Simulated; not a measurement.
Changing the gas ratio supplied, reducing over oxidising: Ellingham lines: oxide stability, oxygen pressures, gas ratios and reactions at interfaces. Computed by a small Python program. Command: `OMP_NUM_THREADS=1 python calculate.py 3009339 3009340 out.jsonl elling sweep`. One thread of a shared host (Intel(R) Xeon(R) Processor @ 2.30GHz), about 0.01 s of CPU time with the checks.

dG = dH - T dS with constant dH and dS, pure solids at unit activity unless said otherwise, pressures in bar. The gas reaction is 2 H2 + O2 -> 2 H2O. Melting, changes of phase, lower oxides and carbides, which would bend or add lines, are left out.

Inputs (values chosen for the exercise, modelled on CoO (oxide 1) and SiO2 (oxide 2)):
```
quantity                 value       unit
dH of oxide 1           -471.1  kJ/mol O2
dS of oxide 1             -143  J/(mol K)
dH of oxide 2           -906.9  kJ/mol O2
dS of oxide 2             -171  J/(mol K)
dH of the gas reaction    -492  kJ/mol O2
dS of the gas reaction    -110  J/(mol K)
temperature T             1125          K
```

Reactions per mole of O2: 2 Co + O2 -> oxide 1; Si + O2 -> oxide 2. Gas buffer: H2/H2O.

Constants: R = 8.314462618 J/(mol K).

Method. dG = dH - T dS; metal and oxide coexist at log10 p(O2) = dG/(R T ln 10). log10 p(O2) of the gas = dG_gas/(R T ln 10) - 2 log10(ratio); an oxide is in equilibrium with the ratio log10 r* = (dG_gas - dG_oxide)/(2 R T ln 10).

One run for each value:
```
gas ratio supplied, reducing over oxidising  log10 p(O2) of the gas  log10 p(O2) of oxide 1  log10 p(O2) of oxide 2
1.00e-03                                                    -11.098                 -14.404                 -33.175
3.00e-02                                                    -14.052                 -14.404                 -33.175
1.00e+00                                                    -17.098                 -14.404                 -33.175
3.00e+01                                                    -20.052                 -14.404                 -33.175
1.00e+03                                                    -23.098                 -14.404                 -33.175
3.00e+04                                                    -26.052                 -14.404                 -33.175
1.00e+06                                                    -29.098                 -14.404                 -33.175
3.00e+07                                                    -32.052                 -14.404                 -33.175
1.00e+09                                                    -35.098                 -14.404                 -33.175
```

What does the table show, and why?

Over the rows, log10 p(O2) of the gas falls from -11.1 to -35.1; log10 p(O2) of oxide 1 does not change; log10 p(O2) of oxide 2 does not change. Each decade of the ratio moves p(O2) of the gas by two decades; the gas reduces an oxide once its p(O2) lies below that of the oxide.
